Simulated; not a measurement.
Competing polymorphs of an oxide film: bulk, surface, grain-boundary, dopant and field terms. Changing the temperature T. Computed by a small Python program. Command: `OMP_NUM_THREADS=1 python calculate.py 3020859 3020860 out.jsonl polymorph sweep`. One thread of a shared host (Intel(R) Xeon(R) Processor @ 2.30GHz), about 0.01 s of CPU time with the checks.

Phases: monoclinic m (reference), polar orthorhombic o, tetragonal t. Free energies per formula unit (f.u.); 1 J/m^2 x angstrom^3/nm = 6.241509 meV.

Inputs (values chosen for the exercise, of the order of those of hafnia and zirconia):
```
quantity                                  value          unit
energy of the polar phase o over m         61.3      meV/f.u.
energy of the tetragonal phase t over m     116      meV/f.u.
entropy of o over m                      0.0098  meV/(f.u. K)
entropy of t over m                       0.056  meV/(f.u. K)
surface energy of m                        3.39         J/m^2
surface energy of o                        2.82         J/m^2
surface energy of t                        2.65         J/m^2
volume per formula unit Omega              33.8    angstrom^3
film thickness h                             19            nm
grain radius R                               16            nm
dopant content x                            1.2             %
shift of o per % of dopant                 -3.6      meV/f.u.
shift of t per % of dopant                  -16      meV/f.u.
width sigma of ln R                        0.48             -
interlayer thickness (SiO2)                0.64            nm
```

Geometry: free particles.

permittivities of m, o, t: 19  28  43

Method:
- Bulk term b = H - T S + (shift) x, zero for m. The undoped bulk turns from m to t at T = H_t/S_t.
- Area per volume: A = 3/R for a sphere; G = b + gamma Omega A.
- With G = b + gamma Omega A (b the bulk free energy per formula unit, A the area per volume), two phases i, j cross at A_ij = (b_j - b_i)/(Omega (gamma_i - gamma_j)); o has a window only if A_mo < A_ot.
- Grain radii are log-normal by volume with median R and width sigma; the share with A above A* is that with radius below R*, R* = 3/A* (all if A* <= 0), share = (1/2) erfc[-ln(R*/R)/(sqrt 2 sigma)]. Effective permittivity of a layer of thickness h built of such grains, taken in parallel: sum of share x eps; EOT = interlayer + 3.9 h/eps.

One run for each value:
```
temperature T (K)  G(o) - G(m) (meV/f.u.)  G(t) - G(o) (meV/f.u.)  share of o  A_ot (1/nm)
200                                32.473                  23.856    0.030743      0.85267
350                                31.003                  16.926    0.031365      0.65944
500                                29.533                   9.996    0.011693      0.46621
650                                28.063                   3.066    0.000000      0.27298
800                                26.593                  -3.864    0.000000      0.07975
950                                25.123                 -10.794    0.000000     -0.11349
1100                               23.653                 -17.724    0.000000     -0.30672
1250                               22.183                 -24.654    0.000000     -0.49995
1400                               20.713                 -31.584    0.000000     -0.69318
```

What does the table show, and why?

Over the rows, G(o) - G(m) (meV/f.u.) falls from 32.5 to 20.7; G(t) - G(o) (meV/f.u.) falls from 23.9 to -31.6; share of o goes from 0.0307 through a maximum among these rows, 0.0314 at 350, to 0. G(t) - G(o) falls by 0.046 meV per kelvin, the entropy excess of t over o, and changes sign between 650 and 800 K: of these two phases t is the lower when hot and o when cold.

Caution (all rows): this is an equilibrium ranking; real films often keep the phase that nucleates first on cooling from t.

Extremes, crossings and ranges named in words are read from the listed rows.
